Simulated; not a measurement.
Sublimation growth of silicon carbide: vapour species, transport through an inert gas, growth rate and heat balance: one step, computed by a small program. Command: `OMP_NUM_THREADS=1 python calculate.py 3121115 3121116 out.jsonl pvt walk`. One thread of a shared host (Intel(R) Xeon(R) Processor @ 2.30GHz), about 0.01 s of CPU time with the checks.

One-dimensional transport from source to seed; both surfaces are in equilibrium with SiC and carbon. Silicon is in excess in the vapour, so the carbon flux sets the growth. Molar volume of SiC 12.47 cm^3/mol; masses 28.09, 68.18 and 52.11 g/mol for Si, Si2C and SiC2.

Task: Vapour at seed and source. log10(p_i/Pa) = A_i - B_i/T. Si/C = (p_Si + 2 p_Si2C + p_SiC2)/(p_Si2C + 2 p_SiC2); the carbon carried is p_Si2C + 2 p_SiC2.

Inputs (values chosen for the exercise, of the order of those over SiC in contact with graphite):
```
quantity                      value  unit
A(Si)                         12.81     -
B(Si)                         27550     K
A(Si2C)                        14.9     -
B(Si2C)                       34190     K
A(SiC2)                       15.07     -
B(SiC2)                       34120     K
seed temperature T             2300     K
source less seed temperature     21     K
```

Give: pressures at the seed; pressures at the source; Si/C in the vapour at the seed; total at the source; ratio of carbon carried, source over seed.

Result:

pressures at the seed (Pa): Si 6.788, Si2C 1.083, SiC2 1.719

pressures at the source (Pa): Si 8.712, Si2C 1.477, SiC2 2.341

Si/C in the vapour at the seed = 2.361

total at the source = 12.53 Pa

ratio of carbon carried, source over seed = 1.362

Si is the main species at the seed.
